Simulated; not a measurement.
Electron mobility of a polar semiconductor by Rode's iterative solution of the Boltzmann equation: one step, computed by a small program.

The distribution is f(E) + e F l(E) (-df/dE) cos(theta) for a weak field F, theta counted from the force; l(E) is a mean free path. Elastic processes enter by their momentum rate, polar optical phonons by out- and in-scattering terms. One valley only: where upper valleys lie close, measured mobilities are lower. The density n is prescribed, even where a narrow-gap material would have more intrinsic carriers.

Problem. Rates on one ladder of the grid. Parabolic band: E = hbar^2 k^2/(2 m), speed v = hbar k/m, states per spin, volume and energy g(E) = m k/(2 pi^2 hbar^2). Masses are multiplied by m_0 and all formulas are in SI units. Phonon occupation N_q = 1/(exp(hbar w/(k_B T)) - 1). Acoustic deformation potential (elastic, equipartition, absorption and emission together): 1/tau = 2 pi k_B T D_A^2 g(E)/(hbar rho v_l^2). Singly charged impurities, momentum relaxation: 1/tau = N_I e^4 m (1 + 2 alpha E) Phi/(8 pi (eps_s eps_0)^2 hbar^3 k^3), with alpha = 0 for a parabolic band. Brooks-Herring: Phi = ln(1 + b) - b/(1 + b), b = 4 k^2 L_s^2. Polar optical, unscreened: W = e^2 w (1/eps_inf - 1/eps_s) m (1 + 2 alpha E') ln|(k + k')/(k - k')| / (4 pi eps_0 hbar^2 k), times N_q for absorption (E' = E + hbar w) and N_q + 1 for emission (E' = E - hbar w > 0), with alpha = 0 for a parabolic band; mean cosine of the angle <cos> = (k^2 + k'^2)/(2 k k') - 1/ln|(k + k')/(k - k')|. Energy grid E_j = (j + 1/2) hbar w/s, j = 0, 1, ..., up to (max(eta, 0) + 18) k_B T, so that E_j +/- hbar w are grid points; l = 0 beyond the grid; integrals are sums times the spacing. With f' = f(E'): out-scattering S_o = sum over absorption and emission of W (1 - f')/(1 - f); nu = sum of elastic rates; the in-scattering weights are c+ = W_abs <cos> (1 - f')/(1 - f) for E' = E + hbar w and c- likewise for emission.

Inputs (values chosen for the exercise, modelled on InP):
```
quantity                             value    unit
effective mass m                     0.081     m_0
static permittivity eps_s             12.5       -
high-frequency permittivity eps_inf    9.6       -
density rho                           4810  kg/m^3
sound velocity v_l                    5130     m/s
acoustic deformation potential D_A       7      eV
optical phonon energy hbar w          43.1     meV
temperature T                          300       K
grid points per phonon energy s         10       -
```

Band: parabolic. Elastic processes: acoustic, impurity.

reduced Fermi level eta = -6.634402

ionised impurity density N_I = 7.60e+14 1/cm^3

screening length L_s = 153.3258 nm

Constants: k_B = 8.617333262e-05 eV/K; k_B = 1.380649e-23 J/K; e = 1.602176634e-19 C; hbar = 1.054571817e-34 J s; m_0 = 9.1093837015e-31 kg; eps_0 = 8.8541878128e-12 F/m; hbar = 6.582119569e-16 eV s.

Give: Points j = s/2, s/2 + s, ... (the first seven rungs, or as many as the grid holds), rates in 1e12/s.

Solution.

Points j = s/2, s/2 + s, ... (the first seven rungs, or as many as the grid holds), rates in 1e12/s:
```
E (meV)    v (m/s)      nu    S_o     c+     c-
23.705   3.209e+05  0.2525   3.45  1.410  0.000
66.805   5.386e+05  0.3269  14.00  1.726  4.445
109.905  6.909e+05  0.4066  15.81  1.783  7.128
153.005  8.151e+05  0.4752  15.81  1.782  8.004
196.105  9.228e+05  0.5358  15.48  1.762  8.336
239.205  1.019e+06  0.5905  15.09  1.735  8.450
282.305  1.107e+06  0.6407  14.70  1.707  8.462
```

Points one phonon energy apart are coupled only to each other, so the grid falls into s independent ladders.

Run time: the run behind this took 0.01 s of wall time on one thread of Intel Xeon at 2.3 GHz. The host was shared with other jobs.
